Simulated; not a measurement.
Sublimation growth of silicon carbide: vapour species, transport through an inert gas, growth rate and heat balance: one step, computed by a small program. Command: `OMP_NUM_THREADS=1 python calculate.py 3120863 3120864 out.jsonl pvt walk`. One thread of a shared host (Intel(R) Xeon(R) Processor @ 2.30GHz), about 0.01 s of CPU time with the checks.

One-dimensional transport from source to seed; both surfaces are in equilibrium with SiC and carbon. Silicon is in excess in the vapour, so the carbon flux sets the growth. Molar volume of SiC 12.47 cm^3/mol; masses 28.09, 68.18 and 52.11 g/mol for Si, Si2C and SiC2.

Task: Transport and growth rate. log10(p_i/Pa) = A_i - B_i/T. D = D0 (T_m/273)^n (1e5/p) at the mean temperature T_m. Flux of species i: J_i = (p_source - p_seed)/(R_d + R_i), R_d = k_B T_m L/D, R_i = 2 sqrt(2 pi m_i k_B T_m)/alpha for the two surfaces. Growth rate = (J_Si2C + 2 J_SiC2) V_m/N_A. Excess silicon = (J_Si + 2 J_Si2C + J_SiC2)/(J_Si2C + 2 J_SiC2) - 1.

Inputs (values chosen for the exercise, of the order of those over SiC in contact with graphite): A(Si) = 12.8; B(Si) = 27460 K; A(Si2C) = 14.86; B(Si2C) = 34240 K; A(SiC2) = 15.07; B(SiC2) = 34030 K; seed temperature T = 2550 K; source less seed temperature = 110 K; gap L = 0.5 cm; inert gas pressure p = 5500 Pa; diffusivity at 273 K and 1e5 Pa = 0.15 cm^2/s; temperature exponent of D = 1.7; sticking coefficient alpha = 1; boule length = 1.6 cm.

Constants: k_B = 1.380649e-23 J/K; u = 1.6605390666e-27 kg; N_A = 6.02214076e+23 1/mol.

Give: D; R_d/R_i for SiC2; fluxes; growth rate; excess silicon per SiC grown; time for the boule at this rate.

Result:

D = 126.22 cm^2/s

R_d/R_i for SiC2 = 50.943

fluxes (1/(cm^2 s)): Si 1.3299e+18, Si2C 4.8163e+17, SiC2 9.3657e+17

growth rate = 1.7554 mm/h

excess silicon per SiC grown = 0.37158

time for the boule at this rate = 9.1149 h

Diffusion through the gas limits the rate. These fluxes carry 0.37 silicon atoms per SiC beyond what growth needs; they must escape or react with the walls, and the source is left rich in carbon.
